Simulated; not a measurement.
# Crystal pulling from the melt: segregation, interface stability, heat balance and point-defect regime, step by step

A worked calculation. Computed by a small Python program that keeps every step. Command: `OMP_NUM_THREADS=1 python calculate.py 3011174 3011175 out.jsonl pull walk`. One thread of a shared host (Intel(R) Xeon(R) Processor @ 2.30GHz), about 0.01 s of CPU time with the checks. Intermediate numbers are printed to about 6 digits and carried at full precision; extremes and crossings named in words are read from the listed rows.

A dilute solute; steady pulling with a flat interface unless it is found unstable.

Inputs (values chosen for the exercise, modelled on germanium in silicon):
```
quantity                         value          unit
equilibrium coefficient k0        0.34             -
initial melt concentration C0  2.3e+19        1/cm^3
diffusivity in the melt D       0.0002        cm^2/s
kinematic viscosity nu          0.0036        cm^2/s
crystal rotation                     2           rpm
pull rate V                        1.2        mm/min
gradient in the melt G_L           6.2          K/cm
solid conductivity k_S            21.2       W/(m K)
melt conductivity k_L             58.3       W/(m K)
latent heat per volume L          4120        J/cm^3
melting point T_m                 1685             K
interface energy gamma            0.31         J/m^2
frozen fraction g                 0.53             -
critical ratio xi_c               0.14  mm^2/(min K)
```

Loss from the melt surface: none.

Constants: k_B = 1.380649e-23 J/K.

## Boundary layer and effective coefficient

delta = 1.61 D^(1/3) nu^(1/6) omega^(-1/2), omega = 2 pi rpm/60; k_eff = k0/[k0 + (1 - k0) exp(-V delta/D)] (Burton, Prim and Slichter); the melt at the interface is enriched by k_eff/k0.

boundary layer delta = 805.422 micrometre

V delta/D = 0.805422

k_eff = 0.535472

enrichment at the interface = 1.57492

k_eff has moved 29.6 % of the way from k0 to 1. A 10 % ripple of V gives striations of 3.74 % in C_s, since d ln k_eff/d ln V = (1 - k_eff) V delta/D.

## Concentration at the frozen fraction g

Axial profile: C_s = k_eff C0 (1 - g)^(k_eff - 1); bulk melt C_L = C_s/k_eff. Usable fraction: the g at which C_s has changed by 30 % from its first value (0.99 at most).

C_s = 1.74898e+19 1/cm^3

C_L = 3.26624e+19 1/cm^3

usable fraction = 0.431525

C_s rises along the crystal.

## Heat balance and the ratio V/G

k_S G_S = k_L G_L + L V; the largest rate for this G_S, with G_L = 0, is k_S G_S/L. Voronkov: the crystal grows vacancy-rich if V/G_S > xi_c and interstitial-rich if below; at fixed G_L the neutral rate solves V = xi_c G_S(V).

gradient in the solid G_S = 55.9179 K/cm

largest rate = 1.72640 mm/min

V/G_S = 0.214600 mm^2/(min K)

neutral pull rate = 0.436747 mm/min

V/G_S is 1.53 xi_c: vacancies survive and can cluster into voids. Latent heat makes up 70 % of the flux.

## Constitutional supercooling

Liquidus slope per concentration (van 't Hoff): |m| = k_B T_m^2 (1 - k0)/L. Solute gradient at the interface: G_C = (V/D) C_s (1 - k0)/k0. Constitutional supercooling sets in when |m| G_C > G_L. Critical C_s from the equality.

|m| = 6.27957e-21 K cm^3

|m| G_C = 2.13196 K/cm

critical C_s = 5.08624e+19 1/cm^3

ratio |m| G_C/G_L = 0.343865

The interface is stable by this test, with a margin of 2.9.

## Morphological stability

Liquidus slope per concentration (van 't Hoff): |m| = k_B T_m^2 (1 - k0)/L. Solute gradient at the interface: G_C = (V/D) C_s (1 - k0)/k0. Constitutional supercooling sets in when |m| G_C > G_L. Mullins-Sekerka for a thick solute layer: a ripple of wave number w grows if S(w) = -Gam w^2 - G* + |m| G_C (w* - V/D)/(w* - (1 - k0) V/D) > 0, Gam = gamma T_m/L, G* = (k_S G_S + k_L G_L)/(k_S + k_L), w* = V/(2D) + sqrt((V/(2D))^2 + w^2). The critical C_s is that at which the maximum of S over w is zero.

critical C_s, Mullins-Sekerka = 1.65734e+20 1/cm^3

wavelength at onset = 447.584 micrometre

ratio to the constitutional value = 3.25848

The full theory allows 3.26 times more solute: the weighted gradient G* replaces G_L, and capillarity and lateral diffusion help. At g the interface is stable.

## Along the crystal

Axial profile: C_s = k_eff C0 (1 - g)^(k_eff - 1); bulk melt C_L = C_s/k_eff.

Axial profile:
```
g     C_s (1/cm^3)  C_s/C_s(0)  the same for k0, no loss  C_s over constitutional limit  C_s over Mullins-Sekerka limit
0.00   1.23159e+19     1.00000                    1.0000                        0.24214                        0.074311
0.20   1.36610e+19     1.10922                    1.1587                        0.26859                        0.082427
0.40   1.56142e+19     1.26781                    1.4009                        0.30699                        0.094212
0.60   1.88503e+19     1.53057                    1.8308                        0.37061                        0.113738
0.75   2.34498e+19     1.90403                    2.4967                        0.46104                        0.141490
0.85   2.97299e+19     2.41395                    3.4977                        0.58452                        0.179383
0.92   3.98116e+19     3.23255                    5.2962                        0.78273                        0.240214
0.97   6.27891e+19     5.09823                   10.1181                        1.23449                        0.378854
```

C_s changes by a factor 5.10 up to g = 0.97, against 10.1 for k0 without loss. The constitutional limit is passed from g = 0.97 on, the full limit nowhere.

Checks made by the program: the striation formula against a difference (relative difference below 1e-10).
